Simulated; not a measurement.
Scattering rates of a carrier in a spherical band by Fermi's golden rule: one step, computed by a small program.

For isotropic or elastic processes the rate listed is the momentum relaxation rate; for polar optical scattering the out-scattering rate W and the momentum rate W (1 - (k'/k) <cos>) differ. Transfer to upper valleys is left out, so total rates above their minima (about 0.3 eV in GaAs) are too low.

Problem. The band at energy E. Kane band: hbar^2 k^2/(2 m) = E (1 + alpha E), speed v = hbar k/(m (1 + 2 alpha E)), states per spin, volume and energy g(E) = m k (1 + 2 alpha E)/(2 pi^2 hbar^2); overlap factors are set to 1. Masses are multiplied by m_0 and all formulas are in SI units.

Inputs (values chosen for the exercise, modelled on ZnO): effective mass m = 0.26 m_0; non-parabolicity alpha = 0.15 1/eV; carrier energy E = 32 meV.

Crystal: polar. Band: Kane. Impurity formula: Brooks-Herring. Further scattering: neutral impurities.

Constants: m_0 = 9.1093837015e-31 kg; e = 1.602176634e-19 C; hbar = 1.054571817e-34 J s.

Give: wave number k; speed v; g(E).

Solution.

wave number k = 0.4684 1/nm

speed v = 2.066e+05 m/s

g(E) = 8.175e+19 1/(eV cm^3)

Non-parabolicity raises g(E) by a factor 1.012 and changes the speed by a factor 0.993 against a parabolic band at the same E.
